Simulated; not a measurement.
# Changing the boule length

Model: sublimation growth of silicon carbide: vapour species, transport through an inert gas, growth rate and heat balance. Computed by a small Python program. Command: `OMP_NUM_THREADS=1 python calculate.py 3120211 3120212 out.jsonl pvt sweep`. One thread of a shared host (Intel(R) Xeon(R) Processor @ 2.30GHz), about 0.01 s of CPU time with the checks.

One-dimensional transport from source to seed; both surfaces are in equilibrium with SiC and carbon. Silicon is in excess in the vapour, so the carbon flux sets the growth. Molar volume of SiC 12.47 cm^3/mol; masses 28.09, 68.18 and 52.11 g/mol for Si, Si2C and SiC2.

Inputs (values chosen for the exercise, of the order of those over SiC in contact with graphite):

| quantity | value | unit |
|---|---|---|
| A(Si) | 12.8 | - |
| B(Si) | 27470 | K |
| A(Si2C) | 14.96 | - |
| B(Si2C) | 34150 | K |
| A(SiC2) | 15.11 | - |
| B(SiC2) | 34060 | K |
| seed temperature T | 2320 | K |
| source less seed temperature | 85 | K |
| gap L | 5.6 | cm |
| inert gas pressure p | 1500 | Pa |
| diffusivity at 273 K and 1e5 Pa | 0.089 | cm^2/s |
| temperature exponent of D | 1.61 | - |
| sticking coefficient alpha | 1 | - |
| thermal conductivity of the crystal | 0.15 | W/(cm K) |
| heat released per mole of SiC | 603 | kJ/mol |

Constants: k_B = 1.380649e-23 J/K; u = 1.6605390666e-27 kg; N_A = 6.02214076e+23 1/mol.

Method:
- log10(p_i/Pa) = A_i - B_i/T.
- D = D0 (T_m/273)^n (1e5/p) at the mean temperature T_m. Flux of species i: J_i = (p_source - p_seed)/(R_d + R_i), R_d = k_B T_m L/D, R_i = 2 sqrt(2 pi m_i k_B T_m)/alpha for the two surfaces. Growth rate = (J_Si2C + 2 J_SiC2) V_m/N_A.
- Excess silicon = (J_Si + 2 J_Si2C + J_SiC2)/(J_Si2C + 2 J_SiC2) - 1.
- The heat of growth q = rate x heat/V_m must flow back through the boule and raises its face by q h/k. With the back of the boule held at T, the face sits at T + x where x = q(T + x, dT - x) h/k; other heat flows are left out.

One run for each value:

| boule length (cm) | rate with self-heating (mm/h) | rise of the face x (K) | loss of rate (%) |
|---|---|---|---|
| 0.10 | 0.01277 | 0.0114 | 0.0071 |
| 0.19 | 0.01277 | 0.0217 | 0.0135 |
| 0.35 | 0.01277 | 0.0400 | 0.0248 |
| 0.65 | 0.01277 | 0.0743 | 0.0461 |
| 1.20 | 0.01276 | 0.1371 | 0.0850 |
| 2.30 | 0.01275 | 0.2626 | 0.1630 |
| 4.30 | 0.01273 | 0.4903 | 0.3049 |
| 8.00 | 0.01270 | 0.9097 | 0.5674 |

Over the rows, rate with self-heating (mm/h) falls from 0.01277 to 0.01270; rise of the face x (K) rises from 0.0114 to 0.910 (exponent d ln y / d ln x about 1.00 throughout); loss of rate (%) rises from 0.00709 to 0.567 (exponent d ln y / d ln x about 1.0 throughout).
